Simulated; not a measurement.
Worked calculation: Ellingham lines: oxide stability, oxygen pressures, gas ratios and reactions at interfaces. Computed by a small Python program that keeps every step. Command: `OMP_NUM_THREADS=1 python calculate.py 3004110 3004111 out.jsonl elling walk`. One thread of a shared host (Intel(R) Xeon(R) Processor @ 2.30GHz), about 0.01 s of CPU time with the checks. Intermediate numbers are printed to about 6 digits and carried at full precision; extremes and crossings named in words are read from the listed rows.

dG = dH - T dS with constant dH and dS, pure solids at unit activity unless said otherwise, pressures in bar. The gas reaction is 2 H2 + O2 -> 2 H2O. Melting, changes of phase, lower oxides and carbides, which would bend or add lines, are left out.

Inputs (values chosen for the exercise, modelled on TiO2 (oxide 1) and SiO2 (oxide 2)):

| quantity | value | unit |
|---|---|---|
| dH of oxide 1 | -932.8 | kJ/mol O2 |
| dS of oxide 1 | -179 | J/(mol K) |
| dH of oxide 2 | -913.7 | kJ/mol O2 |
| dS of oxide 2 | -174 | J/(mol K) |
| dH of the gas reaction | -492 | kJ/mol O2 |
| dS of the gas reaction | -110 | J/(mol K) |
| metal atoms per O2 in oxide 1, n | 1 | - |
| activity of metal 1 in an alloy | 0.093 | - |
| temperature T | 875 | K |
| gas ratio supplied, reducing over oxidising | 14000 | - |
| dH of 2 C + O2 -> 2 CO | -223 | kJ/mol O2 |
| dS of 2 C + O2 -> 2 CO | 175 | J/(mol K) |

Reactions per mole of O2: Ti + O2 -> oxide 1; Si + O2 -> oxide 2. Gas buffer: H2/H2O.

Constants: R = 8.314462618 J/(mol K).

## Free energies and dissociation pressures

dG = dH - T dS; metal and oxide coexist at log10 p(O2) = dG/(R T ln 10).

dG of oxide 1 = -776.175 kJ/mol O2

dG of oxide 2 = -761.45 kJ/mol O2

log10 p(O2) of oxide 1 = -46.3342

log10 p(O2) of oxide 2 = -45.4552

Oxide 1 lies lower, so its metal takes oxygen from the other oxide. Such pressures are far below any vacuum and are set only by buffers.

## Displacement at an interface

Metal 2 + oxide 1 -> metal 1 + oxide 2 has dG_x = dG_2 - dG_1 per mole of O2 moved. With metal 1 dissolved at activity a the reaction gains n R T ln a; it is at equilibrium for log10 a* = -dG_x/(n R T ln 10). The lines cross at T_x = (dH_2 - dH_1)/(dS_2 - dS_1).

dG_x, pure metals = 14.725 kJ/mol O2

dG_x at the activity a = -2.55463 kJ/mol O2

log10 a* = -0.879017

Crossing temperature T_x: none between 300 and 2500 K

Oxide 1 is stable against metal 2, which can dissolve metal 1 only up to the activity 10^-0.9: at the given lower activity some oxide 1 is reduced. Compounds of the two metals and mixed oxides are left out and can change the verdict.

## The gas buffer

log10 p(O2) of the gas = dG_gas/(R T ln 10) - 2 log10(ratio); an oxide is in equilibrium with the ratio log10 r* = (dG_gas - dG_oxide)/(2 R T ln 10).

dG of the gas reaction = -395.75 kJ/mol O2

log10 p(O2) of the gas = -31.9168

log10 r* of oxide 1 = 11.3548

log10 r* of oxide 2 = 10.9153

The gas oxidises both metals. The window for selective oxidation is 0.44 decades of the ratio wide.

## Temperature at which the supplied gas reduces oxide 1; reduction by carbon

With r* the gas ratio in equilibrium with oxide 1 (a higher ratio reduces it), r* = ratio at T_r = (dH_gas - dH_1)/(dS_gas - dS_1 + 2 R ln ratio), given only if between 300 and 2500 K. Carbon reduces oxide 1 at 1 bar of CO above T_C = (dH_C - dH_1)/(dS_C - dS_1); log10 p(CO) at T = (dG_1 - dG_C)/(2 R T ln 10).

T_r: 1935 K

T_C = 2005.08 K

log10 p(CO) = -11.9406

The CO line falls with T because the reaction makes gas, while oxide lines rise, so they cross. Pumping CO down to 1e-6 bar lowers T_C to 1216 K. Caution: T_C lies far above the range where constant dH and dS hold.

## The diagram

dG = dH - T dS for each reaction; the gas line is dG_gas - 2 R T ln(ratio), that is R T ln p(O2) of the supplied gas; the ratio in equilibrium with an oxide is log10 r* = (dG_gas - dG_oxide)/(2 R T ln 10).

Lines (kJ/mol O2):

| T (K) | oxide 1 | oxide 2 | supplied gas | log10 r* 1 | log10 r* 2 |
|---|---|---|---|---|---|
| 500 | -843.30 | -826.7 | -516.377 | 21.2225 | 20.3554 |
| 650 | -816.45 | -800.6 | -523.690 | 15.9092 | 15.2723 |
| 800 | -789.60 | -774.5 | -531.003 | 12.5883 | 12.0953 |
| 950 | -762.75 | -748.4 | -538.316 | 10.3161 | 9.9216 |
| 1100 | -735.90 | -722.3 | -545.629 | 8.6637 | 8.3408 |
| 1250 | -709.05 | -696.2 | -552.942 | 7.4078 | 7.1393 |
| 1400 | -682.20 | -670.1 | -560.255 | 6.4210 | 6.1953 |
| 1600 | -646.40 | -635.3 | -570.005 | 5.3931 | 5.2119 |

Oxide 1 is stable in the supplied gas at all these T. Oxide 2 is stable in the supplied gas at all these T. The gap of log10 r* between the oxides goes from 0.9 to 0.2 decades: it is the difference in dG over 2 R T ln 10.

Checks made by the program: the equilibrium ratio against the equilibrium constant of the reduction (relative difference below 1e-10).
